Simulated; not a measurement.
# Inputs raised by 10 %, one at a time

Model: low-temperature mobility of a two-dimensional electron gas with static screening. Computed by a small Python program. Command: `OMP_NUM_THREADS=1 python calculate.py 3028590 3028591 out.jsonl twodeg sens`. One thread of a shared host (Intel(R) Xeon(R) Processor @ 2.30GHz), about 0.07 s of CPU time with the checks.

One subband is filled, the gas is degenerate and scatters at the Fermi circle; one permittivity serves on both sides of the interface. All formulas are in SI units, masses times m_0. Piezoelectric and polar phonons are left out, and n_s is taken as set by a gate, independent of N_i.

Inputs (values chosen for the exercise, modelled on a GaN heterojunction):
```
quantity                                        value    unit
in-plane mass m                                 0.197     m_0
mass across the layer m_z                       0.198     m_0
permittivity eps                                 9.73       -
valley degeneracy g_v                               1       -
sheet density n_s                               1e+13  1/cm^2
depletion charge N_d                          7.8e+10  1/cm^2
roughness height Delta                           0.37      nm
correlation length Lambda                         9.4      nm
remote charge density N_i                     3.8e+11  1/cm^2
distance d of the charges from the interface      2.2      nm
density rho                                      6150  kg/m^3
sound velocity v_l                               8150     m/s
deformation potential D_A                         8.9      eV
temperature T                                      10       K
```

Wave function: Fang-Howard. Roughness spectrum: exponential.

Constants: m_0 = 9.1093837015e-31 kg; e = 1.602176634e-19 C; eps_0 = 8.8541878128e-12 F/m; hbar = 1.054571817e-34 J s; k_B = 1.380649e-23 J/K.

Method:
- k_F = sqrt(2 pi n_s/g_v); E_F = hbar^2 k_F^2/(2 m); q_TF = g_v m e^2/(2 pi eps eps_0 hbar^2); Fang-Howard parameter b = [12 m_z e^2 (N_d + 11 n_s/32)/(eps eps_0 hbar^2)]^(1/3), mean depth 3/b; effective field F = e (N_d + n_s/2)/(eps eps_0).
- Form factors with u = q/b: screening G(q) = [1 + 9u/8 + 3u^2/8]/(1 + u)^3, remote charge P(q) = exp(-q d)/(1 + u)^3. Dielectric function eps(q) = 1 + q_TF G(q)/q, with q = 2 k_F sin(theta/2).
- Roughness: <|U|^2> = (e F)^2 S(q), S = pi Delta^2 Lambda^2/(1 + q^2 Lambda^2/2)^(3/2).
- 1/tau_t = (m/(pi hbar^3)) int_0^pi (1 - cos theta) <|U|^2>/eps(q)^2 dtheta; the quantum rate 1/tau_q drops the factor (1 - cos theta); 200 Gauss-Legendre points in s with theta = pi s^2, s from 0 to 1; mu = e tau_t/m.
- Remote charges: <|U|^2> = N_i [e^2 P(q)/(2 eps eps_0 q)]^2.
- Unscreened deformation potential in equipartition: 1/tau = m D_A^2 k_B T I/(rho v_l^2 hbar^3), I = int |psi|^4 dz = 3 b/16 for the Fang-Howard function (used for both wave-function options); mu = e tau/m. Bloch-Grueneisen temperature T_BG = 2 hbar v_l k_F/k_B.
- At the Fermi circle the rates add, so 1/mu is the sum; sheet resistance 1/(n_s e mu); mean free path hbar k_F mu/e; the quantum time adds the rates 1/tau_q, with the isotropic acoustic rate e/(m mu).

Runs; columns: (1) input moved; (2) from; (3) to; (4) roughness mobility (cm^2/(V s)); (5) remote-charge mobility (cm^2/(V s)); (6) Dingle ratio tau_t/tau_q; (7) sheet resistance (ohm):
```
(1)                                                    (2)       (3)     (4)         (5)     (6)     (7)
base run                                                 -         -  5153.3  4.6038e+05  3.1496  124.22
in-plane mass m (m_0)                                0.197    0.2167  4461.1  4.2902e+05  2.9593  143.48
permittivity eps                                      9.73    10.703  5915.1  5.0857e+05  3.3487  108.44
sheet density n_s (1/cm^2)                           1e+13   1.1e+13  4770.5  5.1969e+05  3.2305  121.67
depletion charge N_d (1/cm^2)                      7.8e+10  8.58e+10  5138.5  4.6010e+05  3.1481  124.57
roughness height Delta (nm)                           0.37     0.407  4258.9  4.6038e+05  3.0642  149.66
distance d of the charges from the interface (nm)      2.2      2.42  5153.3  5.3278e+05  3.1285  124.04
mass across the layer m_z (m_0)                      0.198    0.2178  5199.7  4.4858e+05  3.1510  123.23
```

Exponents ln(y'/y) / ln(x'/x):
```
input                                         roughness mobility  remote-charge mobility  Dingle ratio tau_t/tau_q  sheet resistance
in-plane mass m                                           -1.513                  -0.740                    -0.654             1.512
permittivity eps                                           1.447                   1.045                     0.643            -1.426
sheet density n_s                                         -0.810                   1.271                     0.266            -0.218
depletion charge N_d                                      -0.030                  -0.006                    -0.005             0.029
roughness height Delta                                    -2.000                   0.000                    -0.289             1.954
distance d of the charges from the interface               0.000                   1.532                    -0.071            -0.016
mass across the layer m_z                                  0.094                  -0.272                     0.005            -0.084
```

Which inputs matter most for each result?

Among the inputs moved here: roughness mobility answers most in size to roughness height Delta (exponent -2.000), next to in-plane mass m (-1.513); its exponent is below 0.0005 for distance d of the charges from the interface. Its exponent -2.000 in roughness height Delta: the matrix element is e F Delta. Remote-charge mobility answers most in size to distance d of the charges from the interface (exponent +1.532), next to sheet density n_s (+1.271); its exponent is below 0.0005 for roughness height Delta. Dingle ratio tau_t/tau_q answers most in size to in-plane mass m (exponent -0.654), and about equally to permittivity eps (+0.643). Sheet resistance answers most in size to roughness height Delta (exponent +1.954), next to in-plane mass m (+1.512).

Caution (all rows): T is below the Bloch-Grueneisen temperature T_BG, so equipartition fails: the acoustic mobility is only a lower bound and the acoustic share of 1/mu is overstated.

Extremes, crossings and ranges named in words are read from the listed rows.
